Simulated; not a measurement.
From equilibrium yield back to source per H2 in the feed y_s: gas equilibrium in the Si-H-Cl system over solid silicon: deposition, etching and selectivity. Computed by a small Python program. Command: `OMP_NUM_THREADS=1 python calculate.py 3024733 3024734 out.jsonl sicl inv`. One thread of a shared host (Intel(R) Xeon(R) Processor @ 2.30GHz), about 0.3 s of CPU time with the checks.

Ideal gas over pure silicon; species H2, HCl, SiCl4, SiHCl3, SiH2Cl2, SiCl2; Cl2 and SiH4 are negligible. Pressures in bar.

Inputs (values chosen for the exercise, modelled on the Si-H-Cl system): temperature T = 1510 K; pressure p = 1 bar; HCl per H2 in the feed y_h = 0.035; start: log10 p(HCl)/bar = -3; largest number of steps = 60.

Silicon source: SiH2Cl2.

dH of formation from Si, H2, Cl2 (kJ/mol): HCl -94.45, SiCl4 -656.1, SiHCl3 -498.8, SiH2Cl2 -326.3, SiCl2 -171.3

dS of formation (J/(mol K)): HCl 6.14, SiCl4 -129, SiHCl3 -103, SiH2Cl2 -89.4, SiCl2 35.8

Constants: R = 8.314462618 J/(mol K).

Method:
- Per H2: Cl = 2 y_s + y_h, H = 2 + 2 y_s + y_h, Si = y_s. Cl/H is conserved; Si/Cl is not.
- K_i = exp[-(dH_i - T dS_i)/(R T)]. Eliminating Cl2 with HCl, a species SiH_a Cl_c has p = K_i K_HCl^(-c) p(HCl)^c p(H2)^((a - c)/2) =: Q_i p(HCl)^c p(H2)^((a - c)/2).
- Two unknowns: for a trial p(HCl), p(H2) follows from the sum of pressures = p; the residual is r = log10[(sum c p)/(2 p(H2) + sum a p)] - log10(Cl/H), the sums running over all species with c chlorine and a hydrogen atoms, HCl included.
- Newton steps in log10 p(HCl) with a backward difference of 1e-6; where no p(H2) fits (a dash) the trial is lowered by 0.5 and later steps stay below it, by halving; the larger root for p(H2) is taken; stop at |r| < 1e-10.
- (Si/Cl) in equilibrium = sum of silicon species/(sum c p). Yield = 1 - (Si/Cl)eq/(Si/Cl)feed: positive for deposition, negative for etching. The feed is at the boundary when y_s/(Cl per H2) equals the equilibrium ratio.

Task: A run gave the result below. Find the source per H2 in the feed y_s, known to lie between 0.006 and 0.014.

equilibrium yield = 0.221763

Result:

Each step takes the trial c = (a f_b - b f_a)/(f_b - f_a), f being the result less the target and a, b, c the logarithms of the listed values; c replaces end b, the old b replaces a if the sign of f changed, and otherwise f_a is halved.

Scan of the range:
```
source per H2 in the feed y_s  equilibrium yield
0.00600                                 0.023350
0.00691                                 0.098748
0.00796                                 0.163345
0.00917                                 0.218365
0.01060                                 0.265981
0.01220                                 0.304756
0.01400                                 0.336480
```

False position (Illinois rule, in the logarithm of the input) inside the bracket:
```
step       end a      end b       trial  equilibrium yield
1     0.00917000  0.0106000  0.00926531           0.222042
2     0.00917000  0.0092653  0.00925180           0.221526
3     0.00926531  0.0092518  0.00925800           0.221763
4     0.00925180  0.0092580  0.00925800           0.221763
```

Equilibrium yield rises at every point of a 13-point scan of the range (every second point is shown), so one value fits; it is bracketed by 0.00917 and 0.0106. Answer: source per H2 in the feed y_s = 0.009258.
